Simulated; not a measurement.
Changing the temperature T: Ellingham lines: oxide stability, oxygen pressures, gas ratios and reactions at interfaces. Computed by a small Python program. Command: `OMP_NUM_THREADS=1 python calculate.py 3006531 3006532 out.jsonl elling sweep`. One thread of a shared host (Intel(R) Xeon(R) Processor @ 2.30GHz), about 0.01 s of CPU time with the checks.

dG = dH - T dS with constant dH and dS, pure solids at unit activity unless said otherwise, pressures in bar. The gas reaction is 2 H2 + O2 -> 2 H2O. Melting, changes of phase, lower oxides and carbides, which would bend or add lines, are left out.

Inputs (values chosen for the exercise, modelled on MgO (oxide 1) and SiO2 (oxide 2)):

| quantity | value | unit |
|---|---|---|
| dH of oxide 1 | -1201 | kJ/mol O2 |
| dS of oxide 1 | -217 | J/(mol K) |
| dH of oxide 2 | -905.4 | kJ/mol O2 |
| dS of oxide 2 | -177 | J/(mol K) |
| dH of the gas reaction | -492 | kJ/mol O2 |
| dS of the gas reaction | -110 | J/(mol K) |
| metal atoms per O2 in oxide 1, n | 2 | - |
| activity of metal 1 in an alloy | 0.0056 | - |
| gas ratio supplied, reducing over oxidising | 510 | - |
| dH of 2 C + O2 -> 2 CO | -223 | kJ/mol O2 |
| dS of 2 C + O2 -> 2 CO | 175 | J/(mol K) |

Reactions per mole of O2: 2 Mg + O2 -> oxide 1; Si + O2 -> oxide 2. Gas buffer: H2/H2O.

Constants: R = 8.314462618 J/(mol K).

Method:
- dG = dH - T dS; metal and oxide coexist at log10 p(O2) = dG/(R T ln 10).
- Metal 2 + oxide 1 -> metal 1 + oxide 2 has dG_x = dG_2 - dG_1 per mole of O2 moved. With metal 1 dissolved at activity a the reaction gains n R T ln a; it is at equilibrium for log10 a* = -dG_x/(n R T ln 10). The lines cross at T_x = (dH_2 - dH_1)/(dS_2 - dS_1).
- log10 p(O2) of the gas = dG_gas/(R T ln 10) - 2 log10(ratio); an oxide is in equilibrium with the ratio log10 r* = (dG_gas - dG_oxide)/(2 R T ln 10).
- With r* the gas ratio in equilibrium with oxide 1 (a higher ratio reduces it), r* = ratio at T_r = (dH_gas - dH_1)/(dS_gas - dS_1 + 2 R ln ratio), given only if between 300 and 2500 K. Carbon reduces oxide 1 at 1 bar of CO above T_C = (dH_C - dH_1)/(dS_C - dS_1); log10 p(CO) at T = (dG_1 - dG_C)/(2 R T ln 10).

One run for each value:

| temperature T (K) | log10 p(O2) of oxide 1 | log10 p(O2) of oxide 2 | log10 p(O2) of the gas | log10 r* of oxide 1 | log10 a* | log10 p(CO) |
|---|---|---|---|---|---|---|
| 500 | -114.1 | -85.34 | -51.07 | 34.24 | -14.40 | -40.85 |
| 638 | -87.0 | -64.88 | -39.95 | 26.23 | -11.06 | -29.80 |
| 775 | -69.6 | -51.78 | -32.83 | 21.10 | -8.92 | -22.72 |
| 912 | -57.5 | -42.61 | -27.85 | 17.51 | -7.42 | -17.77 |
| 1050 | -48.4 | -35.79 | -24.14 | 14.84 | -6.31 | -14.09 |
| 1190 | -41.4 | -30.50 | -21.27 | 12.77 | -5.44 | -11.23 |
| 1320 | -36.2 | -26.58 | -19.14 | 11.23 | -4.80 | -9.11 |
| 1460 | -31.6 | -23.15 | -17.27 | 9.89 | -4.24 | -7.26 |
| 1600 | -27.9 | -20.31 | -15.73 | 8.78 | -3.78 | -5.73 |

What does the table show, and why?

Over the rows, log10 p(O2) of oxide 1 rises from -114 to -27.9; log10 p(O2) of oxide 2 rises from -85.3 to -20.3; log10 p(O2) of the gas rises from -51.1 to -15.7. Against 1/T, log10 p(O2) of oxide 1 is a straight line of slope dH/(R ln 10) = -62730 K.

Caution (all rows): T_C lies far above the range where constant dH and dS hold.

Extremes, crossings and ranges named in words are read from the listed rows.
